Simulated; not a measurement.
Worked calculation: interdiffusion of a quantum well during annealing: blurred potential and shift of the confined levels. Computed by a small Python program that keeps every step. Command: `OMP_NUM_THREADS=1 python calculate.py 3025464 3025465 out.jsonl qwi walk`. One thread of a shared host (Intel(R) Xeon(R) Processor @ 2.30GHz), about 0.06 s of CPU time with the checks. Intermediate numbers are printed to about 7 digits and carried at full precision; extremes and crossings named in words are read from the listed rows.

A square well of width w is blurred by Fick diffusion with a constant coefficient; band offsets are linear in composition, masses are uniform, and strain and excitons are ignored.

Inputs (values chosen for the exercise, modelled on GaAs in AlGaAs): well width w = 11 nm; electron mass m_e = 0.0682 m_0; hole mass m_h = 0.383 m_0; conduction offset V_c = 0.18 eV; valence offset V_v = 0.15 eV; prefactor D0 = 0.46 cm^2/s; activation energy E = 3.74 eV; anneal temperature T = 910 C; anneal time t = 210 s.

Constants: k_B = 8.617333262e-05 eV/K; hbar^2/(2 m_0) = 3.80998212 eV angstrom^2.

## Diffusion length

D = D0 exp(-E/(k_B T)); L = sqrt(D t); share of well material at the centre erf(w/(4L)); 1 nm = 1e-7 cm. Temperatures in kelvin are T(C) + 273.15.

diffusivity D = 5.392017e-17 cm^2/s

diffusion length L = 1.064107 nm

ratio L/w = 0.09673700

share at the centre = 0.9997426

## Levels before the anneal

Square well, ground state: take the lowest root of k tan(k w/2) = kappa, k^2 = E/c, kappa^2 = (V - E)/c, c = hbar^2/(2m) with hbar^2/(2 m_0) in eV angstrom^2.

electron level before the anneal = 25.81811 meV

hole level before the anneal = 6.145062 meV

Caution: the well mass is used in the barriers too; a heavier barrier mass would lower these levels.

## Levels after the anneal

With L = sqrt(D t) and the share at the centre erf(w/(4L)). After the anneal: V(z) = V {1 - (1/2)[erf((w/2 - z)/(2L)) + erf((w/2 + z)/(2L))]}, energies counted from the original well bottom. Finite differences on 3000 points over |z| < w/2 + 6L + 25 nm; shifts are taken against the same grid with cell-averaged square steps. Rise of the bottom = V (1 - share at the centre). Overlap = |<electron|hole>|^2.

shift of the electron level = 6.75 meV

shift of the hole level = 4.098 meV

blue shift of the transition = 10.848 meV

rise of the gap at the centre = 0.08493960 meV

overlap = 0.9468

The centre is still intact, so the shift comes from rounded edges that narrow the lower part of the well.

## Shift against diffusion length

First-order estimate for small L: the shift is 2 L^2 V |d(psi^2)/dz| at an edge, with psi the normalised square-well state: psi^2 = cos^2(k z)/(w/2 + 1/kappa) inside, so |d(psi^2)/dz| = k sin(k w)/(w/2 + 1/kappa).

Shifts (meV):
```
L/w   L (nm)  share at the centre  electron     hole      sum  first-order sum
0.02    0.22                    1     0.332    0.199    0.531        0.5806371
0.04    0.44                    1     1.262    0.733    1.994         2.322548
0.07    0.77            0.9999996     3.654    2.128    5.781         7.112804
0.1      1.1            0.9995930     7.189    4.396   11.585         14.51593
0.15    1.65            0.9815779     15.48   10.822   26.301         32.66084
0.2      2.2            0.9229001    25.908   20.414   46.323         58.06371
0.3      3.3            0.7614072    47.333   41.854   89.188         130.6433
0.45    4.95            0.5679416    71.971   66.732  138.703         293.9475
0.7      7.7            0.3864947    96.063    90.46  186.523         711.2804
1         11            0.2763264   111.445  105.189  216.634         1451.593
```

The sum grows as L^1.91 between the first rows (L^2, linear in time, in first order) and as L^0.42 between the last, as it bends towards the limit V_c + V_v less the original levels, 298.0 meV. The first-order form is off by +9 % in the first row and +25 % at L/w = 0.1; it needs L well below the decay length 1/kappa. At L/w = 0.2 the electron level has moved by the larger share of its offset (13.6 % for the hole, 14.4 % for the electron).

Checks made by the program: finite differences against the square-well equation (relative difference 8e-06).
